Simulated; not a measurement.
What moves the results: k.p theory built from an empirical-pseudopotential calculation at Gamma. A value that a table varies takes the place of the one given here.

Empirical pseudopotential on the fcc lattice, atoms at +/- tau, tau = a (1,1,1)/8, no spin-orbit coupling. H(G,G') = c (2 pi/a)^2 |k + G|^2 delta + VS(q) cos(q.tau) + i VA(q) sin(q.tau), q = G - G', c = hbar^2/2m0; k and G in units of 2 pi/a; VS at |q|^2 = 3, 8, 11 and VA at 3, 4, 11, in rydberg, zero elsewhere. The basis is fixed: all 65 G with |G|^2 up to Gcut. Energies are counted from the fourth level at Gamma.

k.p in the lowest n states at Gamma: H_nm = (E_n + c k^2) delta + 2 c k.<n|G|m>, k in 1/angstrom; with all states of the basis it is exact.

Empirical pseudopotential on the fcc lattice, atoms at +/- tau, tau = a (1,1,1)/8, no spin-orbit coupling. H(G,G') = c (2 pi/a)^2 |k + G|^2 delta + VS(q) cos(q.tau) + i VA(q) sin(q.tau), q = G - G', c = hbar^2/2m0; k and G in units of 2 pi/a; VS at |q|^2 = 3, 8, 11 and VA at 3, 4, 11, in rydberg, zero elsewhere. The basis holds all G with |G|^2 up to a cut-off. Energies are counted from the fourth level at Gamma.

For a multiplet A of d_A states, W(B) = (4 c/(3 d_A)) sum over n in A, m in B and i = x, y, z of |<n|G_i|m>|^2 (G in 1/angstrom, <n|G_i|m> = sum_G c_n(G)* G_i c_m(G)); the mean inverse mass of A is 1 + sum_B W(B)/(E_A - E_B). Multiplets with W = 0 are left out.

Valence parameters: D(u) = c + 4 c^2 sum_m <n|u.G|m><m|u.G|n'>/(0 - E_m) on the valence triplet, in units of c, has eigenvalues L, M, M along [100] and (L + 2M + 2N)/3, (L + 2M - N)/3 twice along [111]; g1 = -(L + 2M)/3, g2 = -(L - M)/6, g3 = -N/6.

Constants: hbar^2/2m0 = 3.80998211 eV angstrom^2; Ry = 13.60569312 eV.

Inputs chosen for the exercise (near those of GaAs; not measured data): a = 5.653 angstrom (lattice constant); VS = (-0.232, 0.01, 0.059) Ry (symmetric form factors); VA = (0.07, 0.05, 0.01) Ry (antisymmetric form factors); Gcut = 16 (2 pi/a)^2 (largest |G|^2 of the fixed basis); VS3 = -0.232 Ry; VS8 = 0.01 Ry; VS11 = 0.059 Ry; VA3 = 0.07 Ry; VA4 = 0.05 Ry; VA11 = 0.01 Ry.

## How many bands a k.p model needs: band 5 from Gamma to K

Band 5 (counted from below) at k = f (0.75, 0.75, 0) 2 pi/a; n ends on whole multiplets.

Energies (eV):

| f | n = 8 | n = 15 | n = 27 | n = 65 (exact) |
|---|---|---|---|---|
| 0.000 | 1.370 | 1.370 | 1.370 | 1.370 |
| 0.125 | 2.070 | 2.057 | 2.055 | 2.055 |
| 0.250 | 2.908 | 2.824 | 2.817 | 2.816 |
| 0.375 | 3.587 | 3.320 | 3.305 | 3.302 |
| 0.500 | 4.282 | 3.585 | 3.565 | 3.558 |
| 0.625 | 5.084 | 3.530 | 3.512 | 3.496 |
| 0.750 | 6.026 | 3.213 | 3.197 | 3.168 |
| 0.875 | 7.121 | 2.825 | 2.808 | 2.761 |
| 1.000 | 8.374 | 2.487 | 2.465 | 2.396 |

With n = 8 the band stays within 0.05 eV of the exact one up to f = 0.125 (error at K: +5.979 eV). With n = 15 the band stays within 0.05 eV of the exact one up to f = 0.750 (error at K: +0.092 eV). With n = 27 the band stays within 0.05 eV of the exact one up to f = 0.875 (error at K: +0.070 eV). A smaller basis can only raise a level. The exact band has its minimum on these points at f = 0.000; n = 8 puts it at f = 0.000.

## Convergence with the plane-wave basis

E_s is the lowest empty singlet, Ep its W to the valence triplet, m its mass.

Results:

| cut-off | plane waves | E_s (eV) | Ep (eV) | m (m0) | g1 | g2 | g3 |
|---|---|---|---|---|---|---|---|
| 8 | 27 | 1.312 | 17.87 | 0.0686 | 6.11 | 1.93 | 2.66 |
| 11 | 51 | 1.332 | 18.21 | 0.0684 | 6.09 | 2.02 | 2.61 |
| 12 | 59 | 1.371 | 18.20 | 0.0703 | 6.04 | 1.93 | 2.56 |
| 16 | 65 | 1.370 | 18.22 | 0.0702 | 6.06 | 1.93 | 2.57 |
| 19 | 89 | 1.370 | 18.22 | 0.0702 | 6.06 | 1.94 | 2.57 |
| 20 | 113 | 1.374 | 18.21 | 0.0704 | 6.04 | 1.92 | 2.56 |
| 24 | 137 | 1.375 | 18.21 | 0.0704 | 6.04 | 1.92 | 2.56 |

Against the last row, E_s errs most, by -0.063 eV, at cut-off 8, and by -0.001 eV in the last row but one. Ep varies by 1.9 % over the table and m by 2.9 %: the mass, near E_s/Ep, inherits the errors of both. Local form factors fix the converged values only roughly. The gap is a difference of two levels, so it need not converge steadily, and here it does not.

## What each form factor does (empirical-pseudopotential levels)

Lowest empty singlet and triplet at Gamma and the valence width there (fixed basis); lowest empty level at X = (1,0,0) and L = (1/2,1/2,1/2) from the valence top, these levels and that top with all |k + G|^2 up to 21. Singlet and triplet count orbital degeneracy. VS3 is VS at |q|^2 = 3, and so on. The row for a keeps the form factors fixed, so it is no model of a real expansion, which changes them too. Each row changes one parameter from the base and keeps the others.

Results:

| case | singlet (eV) | triplet (eV) | X (eV) | L (eV) | width (eV) |
|---|---|---|---|---|---|
| base | 1.370 | 4.443 | 1.786 | 1.670 | 12.250 |
| a = 5.71 angstrom | 1.412 | 4.467 | 1.922 | 1.755 | 11.985 |
| VS3 = -0.222 Ry | 1.384 | 4.310 | 1.529 | 1.563 | 12.259 |
| VS8 = 0.02 Ry | 1.819 | 4.357 | 1.817 | 1.876 | 12.109 |
| VS11 = 0.069 Ry | 1.867 | 4.604 | 2.031 | 1.995 | 12.052 |
| VA3 = 0.08 Ry | 1.464 | 4.561 | 1.989 | 1.758 | 12.280 |
| VA4 = 0.06 Ry | 1.382 | 4.631 | 1.776 | 1.836 | 12.282 |
| VA11 = 0.02 Ry | 1.132 | 4.429 | 1.660 | 1.585 | 12.337 |

The largest shifts from the base row, up to three for each result and ties (the steps differ in size, so this ranks the rows, not the parameters). singlet (eV): VS11 +0.497, VS8 +0.449, VA11 -0.238. triplet (eV): VA4 +0.189, VS11 +0.161, VS3 -0.133. X (eV): VS3 -0.257, VS11 +0.245, VA3 +0.202. L (eV): VS11 +0.325, VS8 +0.206, VA4 +0.166. width (eV): a -0.264, VS11 -0.197, VS8 -0.140.

(a small program, `OMP_NUM_THREADS=1 python calculate.py 1050262 1050263 out.jsonl`, Intel(R) Xeon(R) Processor @ 2.30GHz, 1 thread, shared host, about 0.3 s.)
